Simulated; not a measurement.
Photoconductance decay in a wafer: bulk and surface recombination modes, and iron detection by pair splitting. Changing the bulk lifetime tau_b without iron. Computed by a small Python program. Command: `OMP_NUM_THREADS=1 python calculate.py 3111773 3111774 out.jsonl pcd sweep`. One thread of a shared host (Intel(R) Xeon(R) Processor @ 2.30GHz), about 0.04 s of CPU time with the checks.

Both faces of the wafer have the same S; injection is low and all coefficients are constant. x runs from -W/2 to W/2.

Inputs (values chosen for the exercise, modelled on p-type silicon):
```
quantity                                   value        unit
thickness W                                  775  micrometre
diffusivity D                               22.7      cm^2/s
surface recombination velocity S            6100        cm/s
iron density [Fe]                          1e+12      1/cm^3
electron cross section of Fe_i           8.1e-15        cm^2
effective electron cross section of FeB  8.7e-16        cm^2
thermal velocity v_th                    1.1e+07        cm/s
```

Method:
- Even modes cos(a x) obey b tan b = S W/(2 D) with b = a W/2, odd modes sin(a x) obey -b cot b = S W/(2 D); each decays at the rate 1/tau_b + D a^2.
- tau_eff is the decay time of the first mode. The surface time is 1/(D a^2) of that mode; shortcuts for it are W/(2 S), W^2/(pi^2 D) and their sum, whose error is sum/surface time - 1.
- Low-injection rates add: 1/tau = 1/tau_eff + v_th sigma [Fe], with sigma of FeB before and of Fe_i after the pairs are split; [Fe] = C (1/tau_after - 1/tau_before), C = 1/(v_th (sigma_i - sigma_FeB)); a 1 % change needs about [Fe] = 0.01 C/tau_eff. The value for FeB is an effective one that includes re-emission from its level.

One run for each value; columns: (1) bulk lifetime tau_b without iron (microsecond); (2) tau_eff (microsecond); (3) tau_eff/tau_b; (4) drop of the lifetime (%); (5) [Fe] for a 1 % change at this tau_eff (1/cm^3):
```
(1)      (2)        (3)    (4)        (5)
1       0.97  9.699e-01   7.10  1.296e+11
3.2     2.91  9.095e-01  18.38  4.320e+10
10      7.63  7.629e-01  36.12  1.648e+10
32     16.04  5.013e-01  52.52  7.838e+09
100    24.34  2.434e-01  61.09  5.166e+09
320    29.23  9.135e-02  64.50  4.302e+09
1000   31.17  3.117e-02  65.63  4.034e+09
3200   31.85  9.953e-03  66.00  3.948e+09
10000  32.07  3.207e-03  66.12  3.921e+09
```

Over the rows, tau_eff (microsecond) rises from 0.970 to 32.1 (exponent d ln y / d ln x 0.94 between the first rows and 0.0060 between the last); tau_eff/tau_b falls from 0.970 to 0.00321 (exponent d ln y / d ln x -0.055 between the first rows and -0.99 between the last); drop of the lifetime (%) rises from 7.10 to 66.1 (exponent d ln y / d ln x 0.82 between the first rows and 0.0015 between the last). At the high end the exponent of tau_eff is 0.01, close to 0: the surfaces set the decay.
